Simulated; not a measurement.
Liquidus of a compound AB in a simple-solution melt, liquid-phase epitaxy and vapour pressures. Inputs raised by 2 %, one at a time. Computed by a small Python program. Command: `OMP_NUM_THREADS=1 python calculate.py 3003547 3003548 out.jsonl liq35 sens`. One thread of a shared host (Intel(R) Xeon(R) Processor @ 2.30GHz), about 0.03 s of CPU time with the checks.

x is the atom fraction of B in the melt. The melt is a simple solution: R T ln gamma_B = W (1 - x)^2, R T ln gamma_A = W x^2, W = a + b T. The solid AB is stoichiometric.

Inputs (values chosen for the exercise, modelled on InP for the melt):
```
quantity                                   value       unit
melting point T_F                           1335          K
entropy of fusion S_F                       57.4  J/(mol K)
interaction a                               18.4     kJ/mol
interaction slope b                        -16.7  J/(mol K)
saturation temperature T                     781          K
step dT                                      7.7          K
cooling rate c                               1.6      K/min
growth time t                               0.89        min
diffusivity in the melt D                9.4e-05     cm^2/s
molar volume of the melt V_L                16.6   cm^3/mol
lattice constant a0                        5.869   angstrom
melt depth w                                 4.3         mm
heat of evaporation of A                     258     kJ/mol
entropy of evaporation of A                  110  J/(mol K)
heat of evaporation of B as (1/2) B2         105     kJ/mol
entropy of evaporation of B as (1/2) B2     70.7  J/(mol K)
```

Growth programme: step cooling.

Constants: R = 8.314462618 J/(mol K); N_A = 6.02214076e+23 1/mol; k_B = 8.617333262e-05 eV/K.

Method:
- Liquidus (Vieland): f(x) = R T ln[4 x (1 - x)] + 2 W (1/2 - x)^2 + S_F (T_F - T) = 0.
- Newton steps with f' = (1 - 2x)[R T/(x (1 - x)) - 2 W], from the dilute estimate x = (1/4) exp[-(S_F (T_F - T) + W/2)/(R T)]; stop below 1e-13; f under 1e-6 shown as 0.
- dx/dT = -(df/dT)/f', df/dT = R ln[4 x (1 - x)] + 2 b (1/2 - x)^2 - S_F, f' = (1 - 2x)[R T/(x (1 - x)) - 2 W]. Concentrations: C_L = x N_A/V_L in the melt, C_S = 4/a0^3 in the solid; m = dT/dC_L.
- Semi-infinite melt (Hsieh): step d = 2 dT sqrt(D t/pi)/(C_S m); ramp d = (4/3) c sqrt(D/pi) t^(3/2)/(C_S m); supercooling is their sum. A melt of depth w can give at most w (undercooling)/(C_S m).
- Over the A-rich liquidus: p_A = gamma_A (1 - x) exp(S_A/R - H_A/(R T)), p_B2 = [gamma_B x exp(S_B/R - H_B/(R T))]^2, in bar. Free evaporation is congruent while the A flux over this liquidus is at least the B flux; with A and B2 taken as equal in mass for the estimate, T_c solves p_A = 2 p_B2.

Runs:
```
input moved                            from         to  solubility x  dx/dT (1/K)  thickness d (micrometre)  congruent temperature T_c (K)
base run                                  -          -     0.0012401   2.1045e-05                   0.23752                         773.87
melting point T_F (K)                  1335     1361.7     0.0009787   1.6896e-05                   0.19069                         801.13
entropy of fusion S_F (J/(mol K))      57.4     58.548     0.0011240   1.9411e-05                   0.21908                         785.10
saturation temperature T (K)            781     796.62     0.0016082   2.6249e-05                   0.29626                         773.87
step dT (K)                             7.7      7.854     0.0012401   2.1045e-05                   0.24227                         773.87
cooling rate c (K/min)                  1.6      1.632     0.0012401   2.1045e-05                   0.23752                         773.87
growth time t (min)                    0.89     0.9078     0.0012401   2.1045e-05                   0.23988                         773.87
diffusivity in the melt D (cm^2/s)  9.4e-05  9.588e-05     0.0012401   2.1045e-05                   0.23988                         773.87
```

Exponents ln(y'/y) / ln(x'/x):
```
input                      solubility x    dx/dT  thickness d  congruent temperature T_c
melting point T_F               -11.953  -11.089      -11.089                      1.748
entropy of fusion S_F            -4.961   -4.080       -4.080                      0.728
saturation temperature T         13.128   11.160       11.160                      0.000
step dT                           0.000    0.000        1.000                      0.000
cooling rate c                    0.000    0.000        0.000                      0.000
growth time t                     0.000    0.000        0.500                      0.000
diffusivity in the melt D         0.000    0.000        0.500                      0.000
```

Among the inputs moved here: solubility x answers most in size to saturation temperature T (exponent +13.128), next to melting point T_F (-11.953); its exponent is below 0.0005 for step dT, cooling rate c, growth time t, diffusivity in the melt D. dx/dT answers most in size to saturation temperature T (exponent +11.160), and about equally to melting point T_F (-11.089); its exponent is below 0.0005 for step dT, cooling rate c, growth time t, diffusivity in the melt D. thickness d answers most in size to saturation temperature T (exponent +11.160), and about equally to melting point T_F (-11.089); its exponent is below 0.0005 for cooling rate c. Its exponent +0.500 in growth time t: step cooling. Its exponent +0.500 in diffusivity in the melt D: diffusion-limited supply. Congruent temperature T_c answers most in size to melting point T_F (exponent +1.748), next to entropy of fusion S_F (+0.728); its exponent is below 0.0005 for saturation temperature T, step dT, cooling rate c, growth time t, diffusivity in the melt D.
